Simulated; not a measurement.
Interface traps by the conductance method, a continuum of levels: admittance against frequency.

MOS capacitor on an n-type substrate; psi is the band bending, negative in depletion; only majority carriers are counted. The traps exchange electrons with the conduction band; their admittance lies in parallel with Cd, and that pair in series with Cox and Rs. w = 2 pi f.

Cox = 3.9 eps0/EOT, LD = sqrt(eps0 eps_r Vt/(q Nd)), u = psi/Vt, Cd = (eps0 eps_r/(sqrt(2) LD)) |exp(u) - 1|/sqrt(exp(u) - u - 1); ns = Nd exp(u); tau = 1/(sn vth ns), Cit = q Dit (Dit per eV). With x = w tau: Gp/w = Cit ln(1 + x^2)/(2 x), Cp = Cd + Cit arctan(x)/x. Z = Rs + 1/(i w Cox) + 1/(Gp + i w Cp); the bridge reads 1/Z = Gm + i w Cm. Ignoring Rs: Gp/w = w Cox^2 Gm/[Gm^2 + w^2 (Cox - Cm)^2].

Parameters, values chosen for the exercise; band and dielectric values close to those of silicon: temperature T = 300 K; relative permittivity eps_r = 11.7; donor density Nd = 1.8e16 cm^-3; equivalent oxide thickness EOT = 3.2 nm; band bending psi ps = -0.28 V; capture cross-section for electrons sn = 2.9e-15 cm^2; thermal velocity vth = 2.3e7 cm/s; interface trap density Dit = 4.4e10 cm^-2 eV^-1; series resistance times area Rs = 0.18 ohm cm^2.

Constants: q = 1.602176634e-19 C, kB = 1.380649e-23 J/K, Vt = kB T/q, eps0 = 8.8541878128e-14 F/cm where lengths are in cm. Results are converted to the units shown.

Result of one run:
```
x,Gp/w (nF/cm^2),Cp (nF/cm^2),Cm (nF/cm^2),Gm/w (nF/cm^2),extracted Gp/w (nF/cm^2)
0.2910,0.9847,83.52,77.52,0.8558,0.9934
```

Which signal frequency f gave this result: 240, 510, 1100, 5000 or 1e5 Hz?

f = 1100 Hz.

The whole series:
```
f (Hz),x,Gp/w (nF/cm^2),Cp (nF/cm^2),Cm (nF/cm^2),Gm/w (nF/cm^2),extracted Gp/w (nF/cm^2)
110,0.02910,0.1025,83.71,77.69,0.08906,0.1034
240,0.06350,0.2234,83.70,77.68,0.1940,0.2253
510,0.1349,0.4714,83.67,77.65,0.4094,0.4754
1100,0.2910,0.9847,83.52,77.52,0.8558,0.9934
2300,0.6086,1.825,83.00,77.07,1.589,1.843
5000,1.323,2.695,81.59,75.85,2.362,2.733
11000,2.910,2.723,79.67,74.19,2.430,2.802
23000,6.086,2.107,78.29,72.99,1.970,2.267
48000,12.70,1.412,77.49,72.29,1.513,1.738
1e5,26.46,0.8729,77.07,71.92,1.345,1.544
2.2e5,58.21,0.4922,76.85,71.70,1.709,1.961
```

Gp/w goes from 0.103 through a maximum of 2.72 (at f = 11000 Hz among the rows listed) to 0.492 nF/cm^2; the exact peak is 2.84 nF/cm^2 at 7480 Hz. Cp falls from 83.7 towards Cd = 76.7 nF/cm^2 as the traps cease to follow. Among the rows the measured Gm/w is largest at 11000 Hz. In the last row the extracted value is 3.98 times the true one: the loss in Rs grows with frequency and passes for traps.

A small program, `OMP_NUM_THREADS=1 python calculate.py 2030133 2030134 out.jsonl`; Intel Xeon 2.30GHz, shared host, one thread, about 0.02 s.
